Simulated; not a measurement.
Inside a calculation. Model: Monte Carlo simulation of one carrier in a uniform electric field. Computed by a small Python program that keeps every step. Command: `OMP_NUM_THREADS=1 python calculate.py 3019986 3019987 out.jsonl mcfl walk`. One thread of a shared host (Intel(R) Xeon(R) Processor @ 2.30GHz), about 3 s of CPU time with the checks. Intermediate numbers are printed to about 6 digits and carried at full precision; extremes and crossings named in words are read from the listed rows.

The force e F acts along +z. Flights end at the constant total rate Gamma; the part of Gamma that the real rates do not fill is self-scattering, which leaves k unchanged. One valley, no impurities and no intervalley scattering.

Inputs (values chosen for the exercise, modelled on InP):
```
quantity                                              value    unit
effective mass m                                     0.0779     m_0
static permittivity eps_s                              12.5       -
high-frequency permittivity eps_inf                     9.6       -
density rho                                            4810  kg/m^3
sound velocity v_l                                     5040     m/s
acoustic deformation potential D_A                      6.8      eV
optical phonon energy hbar w                           43.6     meV
lattice temperature T                                   300       K
electric field F                                       0.77   kV/cm
energy E_max up to which Gamma must cover the rates       1      eV
seed of the random numbers                            99353       -
```

Crystal: polar. Band: parabolic.

starting wave vector (1/nm): 0.063  -0.19  0.018

Constants: k_B = 1.380649e-23 J/K; e = 1.602176634e-19 C; hbar = 1.054571817e-34 J s; m_0 = 9.1093837015e-31 kg; hbar = 6.582119569e-16 eV s; eps_0 = 8.8541878128e-12 F/m; k_B = 8.617333262e-05 eV/K.

## Total rate Gamma

Parabolic band: E = hbar^2 k^2/(2 m), speed v = hbar k/m, states per spin, volume and energy g(E) = m k/(2 pi^2 hbar^2). Masses are multiplied by m_0 and all formulas are in SI units. Phonon occupation N_q = 1/(exp(hbar w/(k_B T)) - 1). Acoustic deformation potential (elastic, equipartition, absorption and emission together): 1/tau = 2 pi k_B T D_A^2 g(E)/(hbar rho v_l^2). Polar optical, unscreened: W = e^2 w (1/eps_inf - 1/eps_s) m (1 + 2 alpha E') ln|(k + k')/(k - k')| / (4 pi eps_0 hbar^2 k), times N_q for absorption (E' = E + hbar w) and N_q + 1 for emission (E' = E - hbar w > 0), with alpha = 0 for a parabolic band; mean cosine of the angle <cos> = (k^2 + k'^2)/(2 k k') - 1/ln|(k + k')/(k - k')|. Gamma is 1.05 times the largest total rate on the grid E = (j + 1/2) E_max/400, j = 0..399.

largest total rate = 15.9508 1e12/s

energy of the largest rate = 136.25 meV

Gamma = 16.7484 1e12/s

## Flight 1

Random numbers (0.02 to 0.98, from up to 60 sets tried for early real events), one row a flight:
```
       r1      r2      r3      r4
1  0.3662  0.0510  0.6201  0.5385
2  0.2536  0.1395  0.2324  0.6806
3  0.4239  0.5954  0.7659  0.6024
4  0.6613  0.9034  0.6406  0.2348
5  0.1005  0.7778  0.9121  0.1993
6  0.2163  0.0809  0.8499  0.7945
7  0.3465  0.4459  0.1361  0.8257
```

Flight: t = -ln(r1)/Gamma; k_z grows by e F t/hbar; E follows from the band; dz = (E_end - E_start)/(e F). Use row 1 of the random numbers.

flight time t = 59.9805 fs

k at the end of the flight (1/nm): 0.063000  -0.190000  0.025017

energy at the end = 19.9033 meV

displacement dz = 1.91720 nm

## Scattering event 1

Choice: with cumulative rates in the order acoustic, absorption, emission, the process is the first whose sum exceeds r2 Gamma; if none, self-scattering. Final state: E' = E, E + hbar w or E - hbar w gives k'. Isotropic processes: cos(theta) = 1 - 2 r3 from the z axis, phi = 2 pi r4, k' (sin theta cos phi, sin theta sin phi, cos theta). Polar processes: cos(b) = [1 + xi - (1 + 2 xi)^r3]/xi, xi = 2 k k'/(k - k')^2, b from the old direction n; new direction cos b n + sin b (cos phi e1 + sin phi e2), e1 = (z x n)/|z x n|, e2 = n x e1.

cumulative rates (1e12/s): acoustic 0.15633, absorption 3.51483, emission 3.51483

r2 Gamma = 0.854167 1e12/s

Process chosen: absorption

k after event 1, the start of the next flight (1/nm): -0.270372  -0.229105  -0.065199

## Flight 2

Use row 2 of the random numbers.

flight time t = 81.9182 fs

k at the end of the flight (1/nm): -0.270372  -0.229105  -0.055616

energy at the end = 62.9370 meV

displacement dz = -7.35395 nm

## Scattering event 2

The formulas are those given above.

cumulative rates (1e12/s): acoustic 0.2780, absorption 3.3140, emission 13.3844

r2 Gamma = 2.33640 1e12/s

Process chosen: absorption

k after event 2, the start of the next flight (1/nm): -0.357761  -0.218787  -0.204860

## All printed flights

Drift estimate: sum dz / sum t.

Flights:
```
flight   t (fs)  E at the end (meV)   dz (nm)          process  k_x (1/nm)  k_y (1/nm)  k_z (1/nm)
1        59.980              19.903    1.9172       absorption   -0.270372   -0.229105   -0.065199
2        81.918              62.937   -7.3539       absorption   -0.357761   -0.218787   -0.204860
3        51.244             105.353  -15.3727         emission   -0.135333    0.240327   -0.224033
4        24.692              61.124   -8.1678  self-scattering   -0.135333    0.240327   -0.221145
5       137.183              57.779  -43.4487  self-scattering   -0.135333    0.240327   -0.205097
6        91.417              55.689  -27.1371       absorption    0.031754   -0.308580   -0.326772
7        63.282              96.950  -30.3828         emission    0.054481   -0.166653   -0.279891
```

drift estimate from these flights = -254937 m/s

2 of the 7 flights end in self-scattering. So few flights say little about the drift velocity: the estimate is noise at this length.

## Low-field mobility from the linear Boltzmann equation

On the grid E_j = (j + 1/2) hbar w/12 up to 20 k_B T + 2 hbar w, solve (sum of rates) l(E) = v(E) + W_abs <cos> l(E + hbar w) + W_em <cos> l(E - hbar w); mu_0 = e sum g v l exp(-E/k_B T)/(3 k_B T sum g exp(-E/k_B T)).

low-field mobility mu_0 = 5482.47 cm^2/(V s)

## Long runs: velocity against field

Each row: 250 carriers from a thermal start, 1600 flights each, the first half discarded, random numbers not printed; the error is the standard error over ten groups; the mean energy is taken at the ends of flights, which sample time evenly. Fields at which more than 0.02 % of the events exceed Gamma are left out.

Monte Carlo results:
```
F (kV/cm)  drift velocity (1e5 m/s)  error (1e5 m/s)  mu_0 F (1e5 m/s)  mean energy (meV)  real events (%)
0.19                          0.105           0.0120           0.10417               39.2             39.9
0.39                          0.203           0.0073           0.21382               39.0             40.0
0.77                          0.388           0.0100           0.42215               39.6             40.3
1.50                          0.727           0.0130           0.82237               41.0             41.3
3.10                          1.310           0.0120           1.69957               46.8             45.0
```

At the lowest field the drift velocity is 1.01 +/- 0.12 of the ohmic value mu_0 F, at the highest 0.77 +/- 0.01. The mean energy goes from 39 to 47 meV against the parabolic-band thermal value 3 k_B T/2 = 39 meV: the carriers heat, more of them reach the emission threshold, where they lose momentum, and the curve bends below the ohmic line. Only 40 to 45 % of the events are real; the rest is the price of a constant Gamma.

Checks made by the program: energy gained in the printed flights against e F dz (relative difference 9e-10).
